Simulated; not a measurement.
Worked calculation: scattering rates of a carrier in a spherical band by Fermi's golden rule. Computed by a small Python program that keeps every step. Command: `OMP_NUM_THREADS=1 python calculate.py 3002589 3002590 out.jsonl scatter walk`. One thread of a shared host (Intel(R) Xeon(R) Processor @ 2.30GHz), about 0.01 s of CPU time with the checks. Intermediate numbers are printed to about 5 digits and carried at full precision; extremes and crossings named in words are read from the listed rows.

For isotropic or elastic processes the rate listed is the momentum relaxation rate; for polar optical scattering the out-scattering rate W and the momentum rate W (1 - (k'/k) <cos>) differ. Transfer to upper valleys is left out, so total rates above their minima (about 0.3 eV in GaAs) are too low.

Inputs (values chosen for the exercise, for a model polar semiconductor):
```
quantity                               value      unit
effective mass m                        0.11       m_0
non-parabolicity alpha                  0.52      1/eV
static permittivity eps_s               11.3         -
high-frequency permittivity eps_inf     10.4         -
density rho                             6470    kg/m^3
sound velocity v_l                      5040       m/s
acoustic deformation potential D_A       4.2        eV
optical phonon energy hbar w            31.1       meV
piezoelectric coupling K               0.033         -
ionised impurity density N_I         9.9e+16    1/cm^3
temperature T                            200         K
carrier energy E                          47       meV
alloy fraction x                        0.14         -
alloy potential U                        1.3        eV
equivalent cubic lattice constant a     5.64  angstrom
```

Crystal: polar. Band: Kane. Impurity formula: Brooks-Herring. Further scattering: alloy.

Constants: m_0 = 9.1093837015e-31 kg; e = 1.602176634e-19 C; hbar = 1.054571817e-34 J s; k_B = 8.617333262e-05 eV/K; eps_0 = 8.8541878128e-12 F/m; k_B = 1.380649e-23 J/K; hbar = 6.582119569e-16 eV s.

## The band at energy E

Kane band: hbar^2 k^2/(2 m) = E (1 + alpha E), speed v = hbar k/(m (1 + 2 alpha E)), states per spin, volume and energy g(E) = m k (1 + 2 alpha E)/(2 pi^2 hbar^2); overlap factors are set to 1. Masses are multiplied by m_0 and all formulas are in SI units.

wave number k = 0.37284 1/nm

speed v = 3.7411e+05 m/s

g(E) = 2.8600e+19 1/(eV cm^3)

Non-parabolicity raises g(E) by a factor 1.062 and changes the speed by a factor 0.965 against a parabolic band at the same E.

## Phonon occupation and screening length

Phonon occupation N_q = 1/(exp(hbar w/(k_B T)) - 1). Debye screening by free carriers of density N_I: L_s = sqrt(eps_s eps_0 k_B T/(e^2 N_I)).

N_q = 0.19697

screening length L_s = 10.427 nm

Above the threshold emission is favoured over absorption by (N_q + 1)/N_q = exp(hbar w/k_B T) = 6.08, apart from the density of final states.

## Acoustic phonons

Acoustic deformation potential (elastic, equipartition, absorption and emission together): 1/tau = 2 pi k_B T D_A^2 g(E)/(hbar rho v_l^2).

acoustic rate = 8.0914e+10 1/s

## Polar optical phonons

Polar optical, unscreened: W = e^2 w (1/eps_inf - 1/eps_s) m (1 + 2 alpha E') ln|(k + k')/(k - k')| / (4 pi eps_0 hbar^2 k), times N_q for absorption (E' = E + hbar w) and N_q + 1 for emission (E' = E - hbar w > 0), with alpha = 0 for a parabolic band; mean cosine of the angle <cos> = (k^2 + k'^2)/(2 k k') - 1/ln|(k + k')/(k - k')|. Momentum rate of a polar process: W (1 - (k'/k) <cos>).

Polar optical processes at E:
```
process                W (1/s)    <cos>  momentum rate (1/s)
optical absorption  8.7611e+11  0.54406           2.5683e+11
optical emission    3.2303e+12  0.39514           2.4938e+12
```

The 1/q^2 coupling favours forward scattering: for absorption <cos> = 0.54 and the momentum rate is 0.29 times W.

## Ionised impurities

Singly charged impurities, momentum relaxation: 1/tau = N_I e^4 m (1 + 2 alpha E) Phi/(8 pi (eps_s eps_0)^2 hbar^3 k^3), with alpha = 0 for a parabolic band. Brooks-Herring: Phi = ln(1 + b) - b/(1 + b), b = 4 k^2 L_s^2.

b = 60.450

ionised-impurity rate = 1.4052e+12 1/s

## All rates at E

Piezoelectric (elastic, unscreened, momentum relaxation): 1/tau = e^2 K^2 k_B T m (1 + 2 alpha E)/(2 pi eps_s eps_0 hbar^3 k), with alpha = 0 for a parabolic band. Alloy disorder: 1/tau = (2 pi/hbar) Omega x (1 - x) U^2 g(E), Omega = a^3/4 (other conventions for Omega rescale U). Rates add: 1/tau_m is the sum, and the mean free path is v tau_m.

Momentum relaxation rates:
```
process             rate (1/s)  share (%)
acoustic            8.0914e+10     1.1973
optical absorption  2.5683e+11     3.8005
optical emission    2.4938e+12     36.902
piezoelectric       2.9513e+10    0.43672
ionised impurity    1.4052e+12     20.794
alloy               2.4915e+12     36.869
```

momentum relaxation time tau_m = 147.98 fs

mean free path = 55.359 nm

The largest rate is optical emission (37 %), then alloy (37 %).

## Rates against energy

The formulas are those given above.

Momentum relaxation rates (1e12/s) and the total time:
```
E (meV)  acoustic  optical absorption  optical emission  piezoelectric  ionised impurity   alloy  tau_m (fs)
3.1       0.01965             0.32863            0.0000        0.11116            20.765  0.6052       45.81
7.8       0.03136             0.31671            0.0000        0.07033             9.688  0.9658       90.32
16.0      0.04540             0.29944            0.0000        0.04942             4.713  1.3979      153.73
28.0      0.06098             0.27971            0.0000        0.03770             2.552  1.8777      207.99
34.0      0.06771             0.27160            1.6084        0.03437             2.046  2.0849      163.58
47.0      0.08091             0.25683            2.4938        0.02951             1.405  2.4915      147.98
68.0      0.09988             0.23862            2.4144        0.02491             0.907  3.0756      147.92
110.0     0.13360             0.21409            2.0167        0.02018             0.507  4.1140      142.74
190.0     0.19238             0.18754            1.5868        0.01618             0.259  5.9238      122.46
310.0     0.27893             0.16698            1.2987        0.01361             0.142  8.5891       95.34
```

The largest rate is ionised impurity from 3.10 to 28.0, alloy at 34.0, optical emission at 47.0, alloy from 68.0 to 310 meV. Crossing hbar w = 31.1 meV opens emission: tau_m goes from 208 to 164 fs between the two rows around it. The impurity rate goes between the last rows as E^-1.24; the acoustic rate follows g(E) and grows by a factor 14.2 over the table (10.0 for a parabolic band). At 3.1, 7.8 meV hbar/tau exceeds E/2, so the golden rule loses its meaning there.

Checks made by the program: mean cosine against numerical integration over the angle (relative difference below 1e-10); Brooks-Herring rate against the angular integral of the screened Coulomb matrix element (relative difference below 1e-10).
